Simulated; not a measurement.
# Crystal pulling from the melt: segregation, interface stability, heat balance and point-defect regime, step by step

A worked calculation. Computed by a small Python program that keeps every step. Command: `OMP_NUM_THREADS=1 python calculate.py 3030321 3030322 out.jsonl pull walk`. One thread of a shared host (Intel(R) Xeon(R) Processor @ 2.30GHz), about 0.01 s of CPU time with the checks. Intermediate numbers are printed to about 6 digits and carried at full precision; extremes and crossings named in words are read from the listed rows.

A dilute solute; steady pulling with a flat interface unless it is found unstable.

Inputs (values chosen for the exercise, modelled on gallium in silicon):
```
quantity                         value          unit
equilibrium coefficient k0       0.008             -
initial melt concentration C0  1.9e+20        1/cm^3
diffusivity in the melt D      0.00015        cm^2/s
kinematic viscosity nu           0.004        cm^2/s
crystal rotation                    20           rpm
pull rate V                       0.83        mm/min
gradient in the melt G_L            17          K/cm
solid conductivity k_S            23.5       W/(m K)
melt conductivity k_L             61.9       W/(m K)
latent heat per volume L          4170        J/cm^3
melting point T_m                 1685             K
interface energy gamma            0.44         J/m^2
frozen fraction g                 0.79             -
critical ratio xi_c               0.15  mm^2/(min K)
```

Loss from the melt surface: none.

Constants: k_B = 1.380649e-23 J/K.

## Boundary layer and effective coefficient

delta = 1.61 D^(1/3) nu^(1/6) omega^(-1/2), omega = 2 pi rpm/60; k_eff = k0/[k0 + (1 - k0) exp(-V delta/D)] (Burton, Prim and Slichter); the melt at the interface is enriched by k_eff/k0.

boundary layer delta = 235.507 micrometre

V delta/D = 0.217190

k_eff = 0.00992138

enrichment at the interface = 1.24017

k_eff has moved 0.2 % of the way from k0 to 1. A 10 % ripple of V gives striations of 2.15 % in C_s, since d ln k_eff/d ln V = (1 - k_eff) V delta/D.

## Concentration at the frozen fraction g

Axial profile: C_s = k_eff C0 (1 - g)^(k_eff - 1); bulk melt C_L = C_s/k_eff. Usable fraction: the g at which C_s has changed by 30 % from its first value (0.99 at most).

C_s = 8.83857e+18 1/cm^3

C_L = 8.90861e+20 1/cm^3

usable fraction = 0.232789

C_s rises along the crystal.

## Heat balance and the ratio V/G

k_S G_S = k_L G_L + L V; the largest rate for this G_S, with G_L = 0, is k_S G_S/L. Voronkov: the crystal grows vacancy-rich if V/G_S > xi_c and interstitial-rich if below; at fixed G_L the neutral rate solves V = xi_c G_S(V).

gradient in the solid G_S = 69.3255 K/cm

largest rate = 2.34410 mm/min

V/G_S = 0.119725 mm^2/(min K)

neutral pull rate = 1.20723 mm/min

V/G_S is 0.80 xi_c: interstitials survive and can form dislocation loops. Latent heat makes up 35 % of the flux.

## Constitutional supercooling

Liquidus slope per concentration (van 't Hoff): |m| = k_B T_m^2 (1 - k0)/L. Solute gradient at the interface: G_C = (V/D) C_s (1 - k0)/k0. Constitutional supercooling sets in when |m| G_C > G_L. Critical C_s from the equality.

|m| = 9.32521e-21 K cm^3

|m| G_C = 94.2536 K/cm

critical C_s = 1.59416e+18 1/cm^3

ratio |m| G_C/G_L = 5.54433

The melt ahead of the interface is supercooled: cells may form.

## Morphological stability

Liquidus slope per concentration (van 't Hoff): |m| = k_B T_m^2 (1 - k0)/L. Solute gradient at the interface: G_C = (V/D) C_s (1 - k0)/k0. Constitutional supercooling sets in when |m| G_C > G_L. Mullins-Sekerka for a thick solute layer: a ripple of wave number w grows if S(w) = -Gam w^2 - G* + |m| G_C (w* - V/D)/(w* - (1 - k0) V/D) > 0, Gam = gamma T_m/L, G* = (k_S G_S + k_L G_L)/(k_S + k_L), w* = V/(2D) + sqrt((V/(2D))^2 + w^2). The critical C_s is that at which the maximum of S over w is zero.

critical C_s, Mullins-Sekerka = 2.95310e+18 1/cm^3

wavelength at onset = 1457.43 micrometre

ratio to the constitutional value = 1.85245

The full theory allows 1.85 times more solute: the weighted gradient G* replaces G_L, and capillarity and lateral diffusion help. At g the interface is unstable. Caution: the onset wavelength exceeds the stirred boundary layer, so flow cuts off the solute field assumed in this theory.

## Along the crystal

Axial profile: C_s = k_eff C0 (1 - g)^(k_eff - 1); bulk melt C_L = C_s/k_eff.

Axial profile:
```
g     C_s (1/cm^3)  C_s/C_s(0)  the same for k0, no loss  C_s over constitutional limit  C_s over Mullins-Sekerka limit
0.00   1.88506e+18      1.0000                    1.0000                         1.1825                          0.6383
0.20   2.35112e+18      1.2472                    1.2478                         1.4748                          0.7962
0.40   3.12589e+18      1.6582                    1.6599                         1.9608                          1.0585
0.60   4.67001e+18      2.4774                    2.4817                         2.9294                          1.5814
0.75   7.43725e+18      3.9454                    3.9559                         4.6653                          2.5185
0.85   1.23328e+19      6.5424                    6.5663                         7.7362                          4.1762
0.92   2.29802e+19     12.1907                   12.2500                        14.4152                          7.7817
0.97   6.06870e+19     32.1936                   32.4112                        38.0682                         20.5502
```

C_s changes by a factor 32.2 up to g = 0.97, against 32.4 for k0 without loss. The constitutional limit is passed from g = 0 on, the full limit from g = 0.4 on: from there on the crystal breaks down unless V is cut.

Checks made by the program: the striation formula against a difference (relative difference below 1e-10).
